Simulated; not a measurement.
Gas equilibrium in the Si-H-Cl system over solid silicon: deposition, etching and selectivity. From equilibrium yield back to source per H2 in the feed y_s. Computed by a small Python program. Command: `OMP_NUM_THREADS=1 python calculate.py 3025595 3025596 out.jsonl sicl inv`. One thread of a shared host (Intel(R) Xeon(R) Processor @ 2.30GHz), about 0.6 s of CPU time with the checks.

Ideal gas over pure silicon; species H2, HCl, SiCl4, SiHCl3, SiH2Cl2, SiCl2; Cl2 and SiH4 are negligible. Pressures in bar.

Inputs (values chosen for the exercise, modelled on the Si-H-Cl system):

| quantity | value | unit |
|---|---|---|
| temperature T | 1000 | K |
| pressure p | 0.03 | bar |
| HCl per H2 in the feed y_h | 0.018 | - |
| start: log10 p(HCl)/bar | -1.5 | - |
| largest number of steps | 60 | - |

Silicon source: SiCl4.

dH of formation from Si, H2, Cl2 (kJ/mol): HCl -94.33, SiCl4 -662, SiHCl3 -496.8, SiH2Cl2 -324.6, SiCl2 -171.1

dS of formation (J/(mol K)): HCl 6.12, SiCl4 -131, SiHCl3 -105, SiH2Cl2 -92, SiCl2 36.7

Constants: R = 8.314462618 J/(mol K).

Method:
- Per H2: Cl = 4 y_s + y_h, H = 2 + y_h, Si = y_s. Cl/H is conserved; Si/Cl is not.
- K_i = exp[-(dH_i - T dS_i)/(R T)]. Eliminating Cl2 with HCl, a species SiH_a Cl_c has p = K_i K_HCl^(-c) p(HCl)^c p(H2)^((a - c)/2) =: Q_i p(HCl)^c p(H2)^((a - c)/2).
- Two unknowns: for a trial p(HCl), p(H2) follows from the sum of pressures = p; the residual is r = log10[(sum c p)/(2 p(H2) + sum a p)] - log10(Cl/H), the sums running over all species with c chlorine and a hydrogen atoms, HCl included.
- Newton steps in log10 p(HCl) with a backward difference of 1e-6; where no p(H2) fits (a dash) the trial is lowered by 0.5 and later steps stay below it, by halving; the larger root for p(H2) is taken; stop at |r| < 1e-10.
- (Si/Cl) in equilibrium = sum of silicon species/(sum c p). Yield = 1 - (Si/Cl)eq/(Si/Cl)feed: positive for deposition, negative for etching. The feed is at the boundary when y_s/(Cl per H2) equals the equilibrium ratio.

Problem. A run gave the result below. Find the source per H2 in the feed y_s, known to lie between 0.01 and 0.015.

equilibrium yield = -0.2016327

Solution.

Each step takes the trial c = (a f_b - b f_a)/(f_b - f_a), f being the result less the target and a, b, c the logarithms of the listed values; c replaces end b, the old b replaces a if the sign of f changed, and otherwise f_a is halved.

Scan of the range:

| source per H2 in the feed y_s | equilibrium yield |
|---|---|
| 0.0100 | -0.243344 |
| 0.0107 | -0.228398 |
| 0.0114 | -0.215413 |
| 0.0122 | -0.202526 |
| 0.0131 | -0.190047 |
| 0.0140 | -0.179291 |
| 0.0150 | -0.168970 |

False position (Illinois rule, in the logarithm of the input) inside the bracket:

| step | end a | end b | trial | equilibrium yield |
|---|---|---|---|---|
| 1 | 0.0122000 | 0.0131000 | 0.0122623 | -0.201598 |
| 2 | 0.0122000 | 0.0122623 | 0.0122578 | -0.201665 |
| 3 | 0.0122623 | 0.0122578 | 0.0122600 | -0.201633 |
| 4 | 0.0122578 | 0.0122600 | 0.0122600 | -0.201633 |

Equilibrium yield rises at every point of a 13-point scan of the range (every second point is shown), so one value fits; it is bracketed by 0.0122 and 0.0131. Answer: source per H2 in the feed y_s = 0.01226.

Caution: at this temperature surface kinetics limit the rate, and the equilibrium yield only bounds the size of the real one.
